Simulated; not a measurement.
Inputs raised by 10 %, one at a time: sublimation growth of silicon carbide: vapour species, transport through an inert gas, growth rate and heat balance. Computed by a small Python program. Command: `OMP_NUM_THREADS=1 python calculate.py 3120501 3120502 out.jsonl pvt sens`. One thread of a shared host (Intel(R) Xeon(R) Processor @ 2.30GHz), about 0.01 s of CPU time with the checks.

One-dimensional transport from source to seed; both surfaces are in equilibrium with SiC and carbon. Silicon is in excess in the vapour, so the carbon flux sets the growth. Molar volume of SiC 12.47 cm^3/mol; masses 28.09, 68.18 and 52.11 g/mol for Si, Si2C and SiC2.

Inputs (values chosen for the exercise, of the order of those over SiC in contact with graphite):

| quantity | value | unit |
|---|---|---|
| A(Si) | 12.8 | - |
| B(Si) | 27530 | K |
| A(Si2C) | 14.89 | - |
| B(Si2C) | 34140 | K |
| A(SiC2) | 15.11 | - |
| B(SiC2) | 34080 | K |
| seed temperature T | 2330 | K |
| source less seed temperature | 48 | K |
| gap L | 4.9 | cm |
| inert gas pressure p | 890 | Pa |
| diffusivity at 273 K and 1e5 Pa | 0.16 | cm^2/s |
| temperature exponent of D | 1.64 | - |
| sticking coefficient alpha | 0.54 | - |
| thermal conductivity of the crystal | 0.27 | W/(cm K) |
| heat released per mole of SiC | 609 | kJ/mol |
| boule length | 1.9 | cm |

Constants: k_B = 1.380649e-23 J/K; u = 1.6605390666e-27 kg; N_A = 6.02214076e+23 1/mol.

Method:
- log10(p_i/Pa) = A_i - B_i/T.
- D = D0 (T_m/273)^n (1e5/p) at the mean temperature T_m. Flux of species i: J_i = (p_source - p_seed)/(R_d + R_i), R_d = k_B T_m L/D, R_i = 2 sqrt(2 pi m_i k_B T_m)/alpha for the two surfaces. Growth rate = (J_Si2C + 2 J_SiC2) V_m/N_A.
- Excess silicon = (J_Si + 2 J_Si2C + J_SiC2)/(J_Si2C + 2 J_SiC2) - 1.
- The heat of growth q = rate x heat/V_m must flow back through the boule and raises its face by q h/k. With the back of the boule held at T, the face sits at T + x where x = q(T + x, dT - x) h/k; other heat flows are left out.

Runs:

| input moved | from | to | growth rate (mm/h) | rate with self-heating (mm/h) | excess silicon per SiC grown | R_d/R_i for SiC2 |
|---|---|---|---|---|---|---|
| base run | - | - | 0.02151 | 0.02144 | 0.76452 | 52.559 |
| seed temperature T (K) | 2330 | 2563 | 0.37853 | 0.35784 | 0.35751 | 47.197 |
| source less seed temperature (K) | 48 | 52.8 | 0.02452 | 0.02445 | 0.75733 | 52.498 |
| gap L (cm) | 4.9 | 5.39 | 0.01959 | 0.01953 | 0.76411 | 57.814 |
| diffusivity at 273 K and 1e5 Pa (cm^2/s) | 0.16 | 0.176 | 0.02361 | 0.02354 | 0.76496 | 47.781 |
| sticking coefficient alpha | 0.54 | 0.594 | 0.02155 | 0.02148 | 0.76411 | 57.814 |
| thermal conductivity of the crystal (W/(cm K)) | 0.27 | 0.297 | 0.02151 | 0.02145 | 0.76452 | 52.559 |
| boule length (cm) | 1.9 | 2.09 | 0.02151 | 0.02144 | 0.76452 | 52.559 |

Exponents ln(y'/y) / ln(x'/x):

| input | growth rate | rate with self-heating | excess silicon per SiC grown | R_d/R_i for SiC2 |
|---|---|---|---|---|
| seed temperature T | 30.090 | 29.532 | -7.975 | -1.129 |
| source less seed temperature | 1.375 | 1.375 | -0.099 | -0.012 |
| gap L | -0.982 | -0.979 | -0.006 | 1.000 |
| diffusivity at 273 K and 1e5 Pa | 0.980 | 0.977 | 0.006 | -1.000 |
| sticking coefficient alpha | 0.018 | 0.018 | -0.006 | 1.000 |
| thermal conductivity of the crystal | 0.000 | 0.003 | 0.000 | 0.000 |
| boule length | 0.000 | -0.003 | 0.000 | 0.000 |

Which inputs matter most for each result?

Among the inputs moved here: growth rate answers most in size to seed temperature T (exponent +30.090), next to source less seed temperature (+1.375); its exponent is below 0.0005 for thermal conductivity of the crystal, boule length. Its exponent -0.982 in gap L: diffusion through the gas. Rate with self-heating answers most in size to seed temperature T (exponent +29.532), next to source less seed temperature (+1.375). Excess silicon per SiC grown answers most in size to seed temperature T (exponent -7.975), next to source less seed temperature (-0.099); its exponent is below 0.0005 for thermal conductivity of the crystal, boule length. R_d/R_i for SiC2 answers most in size to seed temperature T (exponent -1.129), next to gap L (+1.000); its exponent is below 0.0005 for thermal conductivity of the crystal, boule length.
